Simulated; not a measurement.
Worked calculation: Hueckel theory of the pi electrons, for the molecule Clc1nccc2c1C=C2 (SMILES; centres numbered as the heavy atoms are written). Computed by a small Python program that keeps every step. Settings: charge = 0. Command: `OMP_NUM_THREADS=1 python calculate.py 28085 28086 out.jsonl` (the two numbers bound the seeds that draw the settings). One thread of a shared host (Intel(R) Xeon(R) Processor @ 2.60GHz), about 0.01 s of CPU time with the checks.

## The Hueckel matrix

Centres:
```
centre  z_r, pi electrons of the neutral centre         h
1Cl                                           2  1.800000
2C                                            1  0.000000
3N                                            1  0.440000
4C                                            1  0.000000
5C                                            1  0.000000
6C                                            1  0.000000
7C                                            1  0.000000
8C                                            1  0.000000
9C                                            1  0.000000
```

Bonds:
```
i  j         k
1  2  0.420000
2  3  0.890000
3  4  0.890000
4  5         1
5  6         1
6  7         1
7  8         1
8  9         1
7  2         1
9  6         1
```

H_rr = alpha + h_r beta, H_rs = k_rs beta for bonded centres.

Hueckel matrix in units of beta (H = alpha + beta A):
```
          1Cl        2C        3N        4C        5C        6C        7C        8C
1Cl  1.800000  0.420000  0.000000  0.000000  0.000000  0.000000  0.000000  0.000000
2C   0.420000  0.000000  0.890000  0.000000  0.000000  0.000000  1.000000  0.000000
3N   0.000000  0.890000  0.440000  0.890000  0.000000  0.000000  0.000000  0.000000
4C   0.000000  0.000000  0.890000  0.000000  1.000000  0.000000  0.000000  0.000000
5C   0.000000  0.000000  0.000000  1.000000  0.000000  1.000000  0.000000  0.000000
6C   0.000000  0.000000  0.000000  0.000000  1.000000  0.000000  1.000000  0.000000
7C   0.000000  1.000000  0.000000  0.000000  0.000000  1.000000  0.000000  1.000000
8C   0.000000  0.000000  0.000000  0.000000  0.000000  0.000000  1.000000  0.000000
9C   0.000000  0.000000  0.000000  0.000000  0.000000  1.000000  0.000000  1.000000

           9C
1Cl  0.000000
2C   0.000000
3N   0.000000
4C   0.000000
5C   0.000000
6C   1.000000
7C   0.000000
8C   1.000000
9C   0.000000
```

## Orbitals

pi electrons, sum of z_r less the charge = 10

Diagonalise; E = alpha + x beta with beta < 0, so the largest x are filled first; degenerate levels share their electrons. P = sum n_i c_ri c_si; each orbital has its largest coefficient positive (the first on a tie).

x values: [2.383343, 1.893902, 1.499173, 1.053475, 0.296572, -0.212923, -1.045550, -1.302795, -2.325197]

occupations: [2.000000, 2.000000, 2.000000, 2.000000, 2.000000, 0.000000, 0.000000, 0.000000, 0.000000]

coefficients:
```
          MO1        MO2        MO3        MO4        MO5        MO6        MO7        MO8
1Cl  0.239224   0.895397  -0.234995   0.262330   0.076812   0.031340  -0.095498  -0.014571
2C   0.332260   0.200189   0.168316  -0.466275  -0.274955  -0.150202   0.647008   0.107645
3N   0.247973   0.114441   0.586917  -0.311724   0.318816  -0.314202  -0.353473  -0.369792
4C   0.209196  -0.013238   0.530164   0.251404   0.223576   0.380708  -0.057007   0.616480
5C   0.277891  -0.126924   0.272451   0.542283  -0.217440   0.198579   0.374194  -0.474032
6C   0.453112  -0.227144  -0.121713   0.319877  -0.288063  -0.422990  -0.334232   0.001087
7C   0.470720  -0.098781  -0.171323  -0.323953  -0.397551   0.298459  -0.321779   0.194995
8C   0.336515  -0.160127  -0.303447  -0.194879   0.445116   0.509644   0.023660  -0.362771
9C   0.331311  -0.204483  -0.283596   0.118653   0.529560  -0.406973   0.297042   0.277621

           MO9
1Cl  -0.027960
2C    0.274620
3N   -0.147353
4C    0.183200
5C   -0.294831
6C    0.502341
7C   -0.495658
8C    0.375543
9C   -0.377552
```

charge and bond-order matrix P:
```
           1Cl         2C         3N         4C         5C         6C         7C         8C
1Cl   1.977808   0.151484  -0.066834  -0.006541   0.028721  -0.009201  -0.102200  -0.016997
2C    0.151484   0.943632   0.523556  -0.045209  -0.160571   0.029294   0.736301  -0.005679
3N   -0.066834   0.523556   1.235750   0.708866  -0.048152  -0.353246  -0.041786   0.179364
4C   -0.006541  -0.045209   0.708866   0.876405   0.583951   0.098567  -0.322750  -0.075670
5C    0.028721  -0.160571  -0.048152   0.583951   1.017827   0.715371   0.014877  -0.342602
6C   -0.009201   0.029294  -0.353246   0.098567   0.715371   0.914042   0.534947   0.070452
7C   -0.102200   0.736301  -0.041786  -0.322750   0.014877   0.534947   1.047360   0.224770
8C   -0.016997  -0.005679   0.179364  -0.075670  -0.342602   0.070452   0.224770   0.934137
9C    0.069220  -0.359036   0.048306   0.139782  -0.020095   0.232987  -0.048450   0.885766

            9C
1Cl   0.069220
2C   -0.359036
3N    0.048306
4C    0.139782
5C   -0.020095
6C    0.232987
7C   -0.048450
8C    0.885766
9C    1.053039
```

## Energy, charges, bond orders

E = sum n x; q_r = z_r - P_rr; bond order p = P_rs; free valence = sqrt(3) - sum of p over the bonds of the atom.

pi energy = 10 alpha + this times beta = 14.252930

pi charges: 1Cl 0.022192, 2C 0.056368, 3N -0.235750, 4C 0.123595, 5C -0.017827, 6C 0.085958, 7C -0.047360, 8C 0.065863, 9C -0.053039

Bond orders and lengths from R = 1.517 - 0.180 p (angstrom, C-C alone):
```
bond         p         R
1-2   0.151484         -
2-3   0.523556         -
3-4   0.708866         -
4-5   0.583951  1.411889
5-6   0.715371  1.388233
6-7   0.534947  1.420710
7-8   0.224770  1.476541
8-9   0.885766  1.357562
7-2   0.736301  1.384466
9-6   0.232987  1.475062
```

free valence of the carbons: 2C 0.320709, 4C 0.439234, 5C 0.432729, 6C 0.248746, 7C 0.236032, 8C 0.621514, 9C 0.613298

gap between the highest filled and the next level = 0.509494 |beta|
